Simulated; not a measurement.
Inside a calculation. Model: p-channel MOS with a buried SiGe layer: buried and surface channels.

Computed by a small program: `OMP_NUM_THREADS=1 python calculate.py 2042119 2042120 out.jsonl`, one thread of a shared Intel Xeon 2.30GHz, about 0.02 s for the whole run. Printed values are rounded.

Gate, insulator, undoped silicon cap (tc), undoped SiGe layer (tw), n-type body with full ionisation. One permittivity for all semiconductor layers. u is the upward band bending at the top of the SiGe layer, where the buried holes p2 sit as a sheet; the surface holes p1 sit at the insulator. Each sheet is one two-dimensional band: p = D Vt ln(1 + exp(eta)), D = m m0 q/(pi hbar^2). E0 = Eg - Vt ln(Nc/Nd) is the height of the Fermi level above the valence edge in the neutral body. Cox = eps0 eox/tox.

Values chosen for this exercise; band and dielectric values close to those of silicon: temperature T = 300 K; band gap Eg = 1.12 eV; relative permittivity eps_r = 11.6; conduction-band density of states at T Nc = 2.81e19 cm^-3; relative permittivity of the gate insulator (close to zirconium oxide) eox = 24.4; insulator thickness tox = 3 nm; donor density of the body below the channel Nd = 1.6e17 cm^-3; flat-band voltage Vfb = 0.2 V; germanium fraction of the buried layer x = 0.28; valence-band offset per unit of x kv = 0.74 eV; silicon cap thickness tc = 5.9 nm; thickness of the SiGe layer tw = 5.1 nm; density-of-states mass of holes at the surface m1 = 0.57 m0; density-of-states mass of holes in the SiGe m2 = 0.25 m0; hole mobility at the surface u1 = 100 cm^2/(V s); hole mobility in the SiGe u2 = 130 cm^2/(V s); quantisation energy, taken equal in both channels Eq = 0.03 eV; gate voltage Vg = -1.18 V.

Constants: q = 1.602176634e-19 C, kB = 1.380649e-23 J/K, hbar = 1.054571817e-34 J s, m0 = 9.1093837015e-31 kg, Vt = kB T/q, eps0 = 8.8541878128e-14 F/cm where lengths are in cm. Results are converted to the units shown.

Range of the model: Fixed quantisation energies and sheet charges are rough: real levels rise with the field, and thin caps let the two channels merge.

## Starting value

u = 0.78 V.

u at the start = 0.78 V

## Iteration 1: new u

Depletion below the SiGe: u - Vt = q Nd W^2/(2 eps0 eps_r) + q Nd W tw/(eps0 eps_r); N_dep = Nd W; eta2 = (u + kv x - Eq - E0)/Vt; us = u + q (N_dep + p2) tc/(eps0 eps_r); eta1 = (us - Eq - E0)/Vt; Vg = Vfb - us - q (N_dep + p1 + p2)/Cox. Newton step u(new) = u - (Vg(u) - Vg)/s, s = dVg/du by central differences over 1e-6 V.

W = 72.80477 nm
N_dep = 1.164876e12 cm^-2
p2 = 7.563835e11 cm^-2
us = 0.9568242 V
p1 = 5.858826e11 cm^-2
Vg(u) = -0.8126034 V
s = -5.657120
u after iteration 1 = 0.8449441 V

## Iteration 2: new u

As before.

W = 76.07613 nm
N_dep = 1.217218e12 cm^-2
p2 = 4.338296e12 cm^-2
us = 1.356249 V
p1 = 8.092331e13 cm^-2
Vg(u) = -3.080239 V
s = -57.02175
u after iteration 2 = 0.8116193 V

## Course of the iteration

Stop when the step is below 1e-10 V, or after 40 iterations.

Course of the iteration:
```
iteration  u before the step (V)  step (V)
1                           0.78    0.0649
2                      0.8449441   -0.0333
3                      0.8116193  -7.04e-3
4                      0.8045825  -7.38e-4
5                      0.8038443  -1.12e-5
6                      0.8038331  -2.66e-9
7                      0.8038331   < 1e-14
```

Converged in 7 iterations.

## Hole sheets and mean mobility

converged u = 0.8038331 V

Depletion below the SiGe: u - Vt = q Nd W^2/(2 eps0 eps_r) + q Nd W tw/(eps0 eps_r); N_dep = Nd W; eta2 = (u + kv x - Eq - E0)/Vt; us = u + q (N_dep + p2) tc/(eps0 eps_r); eta1 = (us - Eq - E0)/Vt; Vg = Vfb - us - q (N_dep + p1 + p2)/Cox. Share p2/(p1 + p2); mean mobility (u1 p1 + u2 p2)/(p1 + p2); field in the cap q (N_dep + p2)/(eps0 eps_r).

p2 = 1.606206e12 cm^-2
p1 = 1.156294e13 cm^-2
share in the SiGe = 12.19674 %
mean mobility = 103.6590 cm^2/(V s)
field in the cap = 0.4353036 MV/cm
drop across the cap = 0.2568292 V

The drop across the cap is 1.24 of the offset kv x = 0.207 eV, so the surface is the deeper well for holes.
